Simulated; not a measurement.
Silicon, its oxide and volatile SiO: active and passive oxidation, oxide removal in vacuum and hydrogen: one step, computed by a small program.

Ideal gases, pure solids, standard pressure 1e5 Pa; N_Si = 49.9 atoms/nm^3, N_ox = 22.1 SiO2/nm^3, masses SiO 44.085 u and O2 31.998 u.

Question. SiO pressure over Si and SiO2. At the Si/SiO2 contact p_eq(SiO) = 1e5 Pa x exp[-(dH - T dS)/(2 R T)]. Free evaporation: flux = alpha p_eq/sqrt(2 pi M k_B T); two SiO remove one SiO2, so the oxide thins at flux/(2 N_ox).

Inputs (values chosen for the exercise, modelled on the Si-O-H system):

| quantity | value | unit |
|---|---|---|
| dH of Si + SiO2 -> 2 SiO(g) | 680.7 | kJ/mol |
| dS of Si + SiO2 -> 2 SiO(g) | 332 | J/(mol K) |
| temperature T | 1310 | K |
| oxide thickness d | 0.63 | nm |
| evaporation coefficient alpha of SiO | 0.0044 | - |

Constants: R = 8.314462618 J/(mol K); u = 1.6605390666e-27 kg; k_B = 1.380649e-23 J/K.

Give: p_eq(SiO); evaporation flux; thinning rate; time to remove the oxide in vacuum.

Answer.

p_eq(SiO) = 1.259 Pa

evaporation flux = 60.73 1/(nm^2 s)

thinning rate = 1.374 nm/s

time to remove the oxide in vacuum = 0.4585 s

p_eq rises a decade for each 97 K. Caution: real oxides go by voids that nucleate and spread, which takes longer than uniform thinning.
